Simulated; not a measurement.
Inside a calculation. Model: silicon, its oxide and volatile SiO: active and passive oxidation, oxide removal in vacuum and hydrogen. Computed by a small Python program that keeps every step. Command: `OMP_NUM_THREADS=1 python calculate.py 3019625 3019626 out.jsonl sioeq walk`. One thread of a shared host (Intel(R) Xeon(R) Processor @ 2.30GHz), about 0.01 s of CPU time with the checks. Intermediate numbers are printed to about 7 digits and carried at full precision; extremes and crossings named in words are read from the listed rows.

Ideal gases, pure solids, standard pressure 1e5 Pa; N_Si = 49.9 atoms/nm^3, N_ox = 22.1 SiO2/nm^3, masses SiO 44.085 u and O2 31.998 u.

Inputs (values chosen for the exercise, modelled on the Si-O-H system): dH of Si + SiO2 -> 2 SiO(g) = 691.8 kJ/mol; dS of Si + SiO2 -> 2 SiO(g) = 329 J/(mol K); dH of Si + 2 H2O -> SiO2 + 2 H2 = -415.7 kJ/mol; dS of Si + 2 H2O -> SiO2 + 2 H2 = -66.9 J/(mol K); temperature T = 1510 K; total pressure p = 5000 Pa; oxidant fraction y = 0.02 ppm; gas diffusivity of the oxidant at 273 K and 1e5 Pa = 0.78 cm^2/s; diffusivity ratio D(SiO)/D(oxidant) = 0.66; boundary layer delta = 1.1 cm; oxide thickness d = 2.5 nm; evaporation coefficient alpha of SiO = 0.056.

Ambient: H2O in hydrogen.

Constants: R = 8.314462618 J/(mol K); u = 1.6605390666e-27 kg; k_B = 1.380649e-23 J/K; e = 1.602176634e-19 C; N_A = 6.02214076e+23 1/mol.

## SiO pressure over Si and SiO2

At the Si/SiO2 contact p_eq(SiO) = 1e5 Pa x exp[-(dH - T dS)/(2 R T)]. Free evaporation: flux = alpha p_eq/sqrt(2 pi M k_B T); two SiO remove one SiO2, so the oxide thins at flux/(2 N_ox).

p_eq(SiO) = 42.37663 Pa

evaporation flux = 24233.96 1/(nm^2 s)

thinning rate = 548.2797 nm/s

time to remove the oxide in vacuum = 0.004559717 s

p_eq rises a decade for each 126 K. Caution: real oxides go by voids that nucleate and spread, which takes longer than uniform thinning.

## Active or passive

At the Si/SiO2 contact p_eq(SiO) = 1e5 Pa x exp[-(dH - T dS)/(2 R T)]. Wagner's model: across one boundary layer the oxidant flows in and SiO out, Si + H2O -> SiO + H2, so p_SiO(surface) = p_ox/ratio of diffusivities. Oxide forms when this reaches p_eq: p_c = [D(SiO)/D(ox)] p_eq. D = D0 (T/273)^1.75 (1e5/p); etch rate when active = D p_ox/(delta k_B T N_Si). The oxidant pressure at the surface is taken as zero. p_ox = y p.

oxidant pressure p_ox = 1.00e-04 Pa

critical pressure p_c = 27.96857 Pa

p_ox/p_c = 3.575441e-06

etch rate at min(p_ox, p_c) = 0.01631727 nm/min

temperature above which the surface stays bare = 1037.654 K

Active: the surface is free of oxide and is etched in step with the oxidant pressure.

## Can hydrogen reduce the oxide directly?

Si + 2 H2O = SiO2 + 2 H2 is in equilibrium at p(H2O)/p(H2) = exp[(dH - T dS)/(2 R T)].

equilibrium water fraction = 3.608350 ppm

p_c over the pressure for direct reduction = 1550.214

Direct reduction needs under 3.6 ppm of water, whereas the SiO route tolerates 5600 ppm: a hydrogen bake cleans through SiO, helped by low total pressure.

## Removing the oxide in this ambient

The net loss of SiO is the evaporation flux alpha p_eq/sqrt(2 pi M k_B T) in series with diffusion, D(SiO) p_eq/(delta k_B T) with D(SiO) = ratio x D0 (T/273)^1.75 (1e5/p), less the oxidant supply, p_ox/p_c times that diffusion flux; time = 2 N_ox d/flux; none if the net flux is not positive (shown as 0).

net flux of SiO = 3281.521 1/(nm^2 s)

bake time = 0.03367341 s

The bake takes 7.4 times as long as in vacuum.

## The boundary against temperature

The formulas are those given above.

Boundary:
```
T (K)  p_eq(SiO) (Pa)      p_c (Pa)   p_c/p (ppm)  largest etch rate, at p_ox = p_c (nm/min)  state at p_ox
973      1.055502e-05  6.966314e-06  1.393263e-03                               8.175275e-04        passive
1048     2.250844e-04  1.485557e-04  2.971114e-02                               1.843211e-02         active
1123     3.189564e-03  2.105112e-03  4.210224e-01                               2.750900e-01         active
1198     3.243051e-02  2.140413e-02  4.280827e+00                               2.935993e+00         active
1273     2.508957e-01  1.655912e-01  3.311823e+01                               2.377241e+01         active
1348     1.545822e+00  1.020243e+00  2.040486e+02                               1.528923e+02         active
1423     7.862966e+00  5.189557e+00  1.037911e+03                               8.099322e+02         active
1498     3.398413e+01  2.242953e+01  4.485905e+03                               3.638050e+03         active
```

From 973 to 1498 K the tolerated oxidant rises by 6.5 decades, with the slope dH/2 = 3.59 eV. The given ambient is active in 7 of the eight rows. At 973 K a bare surface needs under 7.0e-6 Pa of oxidant, which is why cool epitaxy needs ultraclean gas, low pressure or high vacuum.

Checks made by the program: van 't Hoff slope (relative difference below 1e-10).
